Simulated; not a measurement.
# From one set of inputs to another, one input at a time

Model: precursor delivery and alloy composition in metal-organic vapour-phase epitaxy. Computed by a small Python program. Command: `OMP_NUM_THREADS=1 python calculate.py 3008490 3008491 out.jsonl movpe ladder`. One thread of a shared host (Intel(R) Xeon(R) Processor @ 2.30GHz), about 0.01 s of CPU time with the checks.

Carrier gas leaves each bubbler saturated. Group-III species cross a boundary layer and react at the surface; element 2 can also desorb. The film is (1)_(1-x) (2)_x V with a zinc-blende cell.

The inputs printed are set A. Set A is close to those used for AlGaAs from TMAl and TEGa; the values taken over come from a set close to those used for AlGaAs from TMAl and TMGa. Inputs not listed in the table keep their values of set A, so the rows need not describe a real material.

Inputs (values chosen for the exercise, close to those used for AlGaAs from TMAl and TEGa):
```
quantity,value,unit
source 1: a in log10(p/torr) = a - b/T,8.22,-
source 1: b,2134,K
source 1: bath temperature,23,C
source 1: carrier flow,46,sccm
source 2: a,8.08,-
source 2: b,2162,K
source 2: bath temperature,21,C
source 2: carrier flow,9.6,sccm
bubbler pressure p_b,760,torr
group-V hydride flow,59,sccm
total flow,17,slm
reactor pressure p,75,torr
diffusivity D0 at 273.15 K and 760 torr,0.42,cm^2/s
boundary layer delta,0.81,cm
prefactor of the surface rate k_s,3e+13,cm/s
energy of k_s,1.99,eV
prefactor of the loss of element 2,9.1e+17,layers/s
energy of the loss,3.62,eV
lattice constant a,5.655,angstrom
growth temperature T,690,C
```

Constants: k_B = 1.380649e-23 J/K; k_B = 8.617333262e-05 eV/K.

Method:
- Temperatures in kelvin are T(C) + 273.15.
- Vapour pressure p_v = 10^(a - b/T); precursor flow = carrier flow x p_v/(p_b - p_v); 1 sccm = 44.615 micromol/min; V/III = hydride flow over the sum of both; gas share x_g = F2/(F1 + F2).
- Partial pressure p_i = p F_i/(44615 x total flow in slm); density n_i = p_i/(k_B T), 1 torr = 133.322 Pa; D = D0 (T/273.15)^1.75 (760/p), h = D/delta, the same for both; k_s = prefactor x exp(-energy/(k_B T)); arrival J_i = n_i/(1/h + 1/k_s); in layers per second g_i = J_i a^2/2 (two group-III sites per a^2 on (001)).
- Loss of element 2 is r x with r = prefactor x exp(-energy/(k_B T)). Then x = (g2 - r x)/(g1 + g2 - r x), or r x^2 - (g1 + g2 + r) x + g2 = 0, smaller root; growth rate G = g1/(1 - x) layers/s; one layer is a/2 thick, 1 angstrom/s = 0.36 um/h.
- Distribution coefficient = [x/(1 - x)]/[x_g/(1 - x_g)], x_g = g2/(g1 + g2).

Each row keeps all changes above it:
```
input moved,from,to,solid share x,distribution coefficient,V/III ratio
set A,-,-,0.0934,0.9561,84.0
reactor pressure p (torr),75,100,0.0934,0.9565,84.0
total flow (slm),17,9,0.0952,0.9765,84.0
prefactor of the loss of element 2 (layers/s),9.1e+17,4.5e+16,0.0972,0.9988,84.0
growth temperature T (C),690,750,0.0960,0.9859,84.0
boundary layer delta (cm),0.81,1.5,0.0950,0.9742,84.0
prefactor of the surface rate k_s (cm/s) and energy of k_s (eV),"3e+13, 1.99","2.9e+13, 1.96",0.0950,0.9743,84.0
source 1: carrier flow (sccm),46,3.3,0.5603,0.8482,518.4
```

Solid share x goes from 0.0934 to 0.560, a factor 6.00 in all. The largest single move comes from source 1: carrier flow (a factor 5.90). Distribution coefficient goes from 0.956 to 0.848, a factor 0.887 in all. The largest single move comes from source 1: carrier flow (a factor 0.871), and prefactor of the loss of element 2 works against it (a factor 1.023). V/III ratio goes from 84.0 to 518, a factor 6.17 in all. The largest single move comes from source 1: carrier flow (a factor 6.17). The single moves hold for this order of the switches; the total does not depend on the order.

Caution (all rows): trimethylaluminium is largely a dimer in the vapour, which would double its metal flow; it is counted as a monomer here. Caution (all rows): the lattice constant is held fixed as x changes, delta does not respond to the flow, both precursors share one D and k_s, and gas-phase side reactions are left out.

Extremes, crossings and ranges named in words are read from the listed rows.
